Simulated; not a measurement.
Inside a calculation. Model: heavy doping: band filling, gap narrowing, band tails and the effective intrinsic density. Computed by a small Python program that keeps every step. Command: `OMP_NUM_THREADS=1 python calculate.py 3021626 3021627 out.jsonl gapnarrow walk`. One thread of a shared host (Intel(R) Xeon(R) Processor @ 2.30GHz), about 0.02 s of CPU time with the checks. Intermediate numbers are printed to about 5 digits and carried at full precision; extremes and crossings named in words are read from the listed rows.

An n-type crystal above its Mott density, with all dopants ionised: n = N_D - N_A, ionised centres N_I = N_D + N_A. Valleys are taken as spherical with mass m_e.

Inputs (values chosen for the exercise, modelled on InP): gap E_g = 1.35 eV; electron mass m_e = 0.0764 m_0; valleys M_c = 1; hole mass m_h = 0.609 m_0; dielectric constant eps = 12.8; donor density N_D = 1.7e+18 cm^-3; compensation ratio N_A/N_D = 0.1; temperature T = 77 K.

Conduction band: non-parabolic (Kane).

Constants: a_0 = 0.529177210903 angstrom; Ry = 13.605693123 eV; k_B = 8.617333262e-05 eV/K; hbar^2/(2 m_0) = 3.80998212 eV angstrom^2; e = 1.602176634e-19 C; eps_0 = 8.8541878128e-12 F/m; e^2/(4 pi eps_0) = 14.39964548 eV angstrom.

## Scales

n = N_D (1 - ratio); Ry* = Ry m_e/eps^2, a* = a_0 eps/m_e; r_s = (3/(4 pi n))^(1/3)/a*; k_F = (3 pi^2 n/M_c)^(1/3); Mott density (0.26/a*)^3.

n = 1.53e+18 cm^-3

Ry* = 6.3445 meV

a* = 88.658 angstrom

r_s = 0.60723

k_F = 0.035648 1/angstrom

Mott density = 2.5221e+16 cm^-3

## Band filling

n = M_c (1/(2 pi^2)) (m_e/(hbar^2/2m_0))^(3/2) int sqrt(E (1 + aE)) (1 + 2 aE) f dE with a = (1 - m_e)^2/E_g, f = 1/(1 + exp((E - E_F)/k_B T)); trapezoid rule in t = sqrt(E/k_B T), step 0.02 up to 12; E_F by bisection from the band edge. At T = 0, E_F (1 + a E_F) = (hbar^2/2m_0) k_F^2/m_e; dn/dE_F uses f (1 - f)/k_B T in place of f.

E_F above the band edge = 60.309 meV

E_F at T = 0 = 61.020 meV

E_F/k_B T = 9.0891

dn/dE_F = 3.8604e+19 cm^-3/eV

## Screening, narrowing and potential fluctuations

Screening: q^2 = (e/(eps eps_0)) dn/dE_F. Exchange lowers the conduction band by (1/pi) k_F e^2/(4 pi eps_0 eps) (T = 0 Hartree-Fock at k_F, taken as a rigid shift). Screening raises the valence band by (q/2) e^2/(4 pi eps_0 eps) (static Coulomb hole). The narrowing is the sum; electron correlation and carrier-ion shifts are left out. Root-mean-square potential of randomly placed ions: V_rms = (e^2/(4 pi eps_0 eps)) sqrt(2 pi N_I/q).

screening length 1/q = 42.806 angstrom

exchange term = 12.765 meV

Coulomb-hole term = 13.140 meV

gap narrowing = 25.906 meV

V_rms = 25.229 meV

V_rms is 0.42 of the larger of E_F and k_B T, so band tails matter. Caution: the screening length is well below a*, where static Thomas-Fermi screening overstates the Coulomb hole.

## What optics and devices see

Absorption edge of a direct gap, from the valence band at k_F (T = 0 value) to the Fermi level: E_g - narrowing + E_F + (hbar^2/2m_0) k_F^2/m_h, k_F = (3 pi^2 n)^(1/3); the shift is the edge less E_g. n p/n_i^2 = exp(narrowing/k_B T) x (n/N) exp(-E_F/k_B T), N being the limit of n exp(-E_F/k_B T) far below the edge (taken at E_F = -12 k_B T); apparent narrowing = k_B T ln(n p/n_i^2).

shift of the absorption edge = 42.354 meV

absorption edge = 1.3924 eV

apparent narrowing = -13.936 meV

log10(n p/n_i^2) = -0.91214

Degeneracy takes back 39.8 meV of the 25.9 meV of narrowing, so the minority density ends below its ideal value n_i^2/n.

## Filling against narrowing

The compensation ratio is held; the absorption edge is given only for E_F above 2 k_B T.

Against carrier density (energies in meV):
```
n (cm^-3)     E_F  narrowing  apparent narrowing   V_rms  shift of the absorption edge
1.50e+17     9.88     13.591               8.770  10.316                             -
3.10e+17    19.52     16.896               7.252  13.428                          5.36
6.10e+17    32.35     20.331               2.346  17.462                         16.33
1.10e+18    48.46     23.750              -6.430  22.098                         31.09
1.50e+18    59.53     25.771             -13.422  25.029                         41.60
2.40e+18    80.82     29.198             -28.166  30.221                         62.35
3.80e+18   108.32     33.058             -48.754  36.294                         89.84
6.10e+18   145.55     37.667             -78.234  43.746                        127.87
```

Narrowing grows with exponent 0.28 between the last rows (exchange goes as n^(1/3), the Coulomb hole as n^(1/6) in a degenerate parabolic band) and E_F with 0.62 (2/3 for a parabolic band at T = 0, towards 1/3 in a Kane band). The apparent narrowing falls over all rows, since E_F grows faster than the narrowing. In rows with E_F below 2 k_B T the T = 0 exchange term is overstated. Where V_rms is above half of E_F, band tails blur the edge by more than small net shifts. Filling outweighs narrowing at the absorption edge in every degenerate row (a net Burstein-Moss blue shift).

Checks made by the program: E_F at low temperature against the T = 0 value (relative difference 3e-04).
